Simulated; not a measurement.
Inside a calculation. Model: p-channel MOS with a buried SiGe layer: buried and surface channels.

A small program, `OMP_NUM_THREADS=1 python calculate.py 2042179 2042180 out.jsonl`; Intel Xeon 2.30GHz, shared host, one thread, about 0.02 s. Printed values are rounded.

Gate, insulator, undoped silicon cap (tc), undoped SiGe layer (tw), n-type body with full ionisation. One permittivity for all semiconductor layers. u is the upward band bending at the top of the SiGe layer, where the buried holes p2 sit as a sheet; the surface holes p1 sit at the insulator. Each sheet is one two-dimensional band: p = D Vt ln(1 + exp(eta)), D = m m0 q/(pi hbar^2). E0 = Eg - Vt ln(Nc/Nd) is the height of the Fermi level above the valence edge in the neutral body. Cox = eps0 eox/tox.

Inputs (values chosen for the exercise); band and dielectric values close to those of silicon: temperature T = 300 K; band gap Eg = 1.12 eV; relative permittivity eps_r = 11.5; conduction-band density of states at T Nc = 2.78e19 cm^-3; relative permittivity of the gate insulator (close to silicon dioxide) eox = 3.9; insulator thickness tox = 2.8 nm; donor density of the body below the channel Nd = 5.1e16 cm^-3; flat-band voltage Vfb = 0.8 V; germanium fraction of the buried layer x = 0.33; valence-band offset per unit of x kv = 0.84 eV; silicon cap thickness tc = 1.6 nm; thickness of the SiGe layer tw = 11.8 nm; density-of-states mass of holes at the surface m1 = 0.53 m0; density-of-states mass of holes in the SiGe m2 = 0.28 m0; hole mobility at the surface u1 = 66 cm^2/(V s); hole mobility in the SiGe u2 = 280 cm^2/(V s); quantisation energy, taken equal in both channels Eq = 0.04 eV; gate voltage Vg = -0.58 V.

Constants: q = 1.602176634e-19 C, kB = 1.380649e-23 J/K, hbar = 1.054571817e-34 J s, m0 = 9.1093837015e-31 kg, Vt = kB T/q, eps0 = 8.8541878128e-14 F/cm where lengths are in cm. Results are converted to the units shown.

Range of the model: Fixed quantisation energies and sheet charges are rough: real levels rise with the field, and thin caps let the two channels merge.

## Starting value

u = 0.77 V.

u at the start = 0.77 V

## Iteration 1: new u

Depletion below the SiGe: u - Vt = q Nd W^2/(2 eps0 eps_r) + q Nd W tw/(eps0 eps_r); N_dep = Nd W; eta2 = (u + kv x - Eq - E0)/Vt; us = u + q (N_dep + p2) tc/(eps0 eps_r); eta1 = (us - Eq - E0)/Vt; Vg = Vfb - us - q (N_dep + p1 + p2)/Cox. Newton step u(new) = u - (Vg(u) - Vg)/s, s = dVg/du by central differences over 1e-6 V.

W = 124.895 nm
N_dep = 6.36963e11 cm^-2
p2 = 6.26596e12 cm^-2
us = 0.943787 V
p1 = 6.84976e11 cm^-2
Vg(u) = -1.12956 V
s = -28.5608
u after iteration 1 = 0.750758 V

## Iteration 2: new u

As before.

W = 123.129 nm
N_dep = 6.27959e11 cm^-2
p2 = 4.40922e12 cm^-2
us = 0.877573 V
p1 = 5.59065e10 cm^-2
Vg(u) = -0.739236 V
s = -15.9073
u after iteration 2 = 0.740748 V

## Course of the iteration

Stop when the step is below 1e-10 V, or after 40 iterations.

Course of the iteration:
```
iteration  u before the step (V)   step (V)
1                           0.77    -0.0192
2                       0.750758    -0.0100
3                       0.740748   -7.74e-4
4                       0.739974   -3.95e-6
5                       0.739970  -1.02e-10
6                       0.739970          0
```

Converged in 6 iterations.

## Hole sheets and mean mobility

converged u = 0.739970 V

Depletion below the SiGe: u - Vt = q Nd W^2/(2 eps0 eps_r) + q Nd W tw/(eps0 eps_r); N_dep = Nd W; eta2 = (u + kv x - Eq - E0)/Vt; us = u + q (N_dep + p2) tc/(eps0 eps_r); eta1 = (us - Eq - E0)/Vt; Vg = Vfb - us - q (N_dep + p1 + p2)/Cox. Share p2/(p1 + p2); mean mobility (u1 p1 + u2 p2)/(p1 + p2); field in the cap q (N_dep + p2)/(eps0 eps_r).

p2 = 3.49138e12 cm^-2
p1 = 1.50465e10 cm^-2
share in the SiGe = 99.5709 %
mean mobility = 279.082 cm^2/(V s)
field in the cap = 0.647371 MV/cm
drop across the cap = 0.103579 V

The drop across the cap is 0.374 of the offset kv x = 0.277 eV, so the surface is the shallower well for holes.
